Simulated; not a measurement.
Gas equilibrium in the Si-H-Cl system over solid silicon: deposition, etching and selectivity: one step, computed by a small program. Command: `OMP_NUM_THREADS=1 python calculate.py 3014152 3014153 out.jsonl sicl walk`. One thread of a shared host (Intel(R) Xeon(R) Processor @ 2.30GHz), about 0.2 s of CPU time with the checks.

Ideal gas over pure silicon; species H2, HCl, SiCl4, SiHCl3, SiH2Cl2, SiCl2; Cl2 and SiH4 are negligible. Pressures in bar.

Question. Deposition or etching. (Si/Cl) in equilibrium = sum of silicon species/(sum c p). Yield = 1 - (Si/Cl)eq/(Si/Cl)feed: positive for deposition, negative for etching. The feed is at the boundary when y_s/(Cl per H2) equals the equilibrium ratio.

Inputs (values chosen for the exercise, modelled on the Si-H-Cl system): temperature T = 980 K.

Silicon source: SiH2Cl2.

partial pressures (bar): H2 0.2955071, HCl 0.001714411, SiCl4 9.271896e-04, SiHCl3 0.001620389, SiH2Cl2 2.131706e-04, SiCl2 1.773063e-05

Si/Cl in the feed = 0.06521739

Give: Si/Cl in equilibrium; equilibrium yield; share of chlorine as HCl.

Answer.

Si/Cl in equilibrium = 0.2586

equilibrium yield = -2.965

share of chlorine as HCl = 0.1595

The gas can hold 300 % more silicon than it brings: it etches. Caution: at this temperature surface kinetics limit the rate, and the equilibrium yield only bounds the size of the real one.
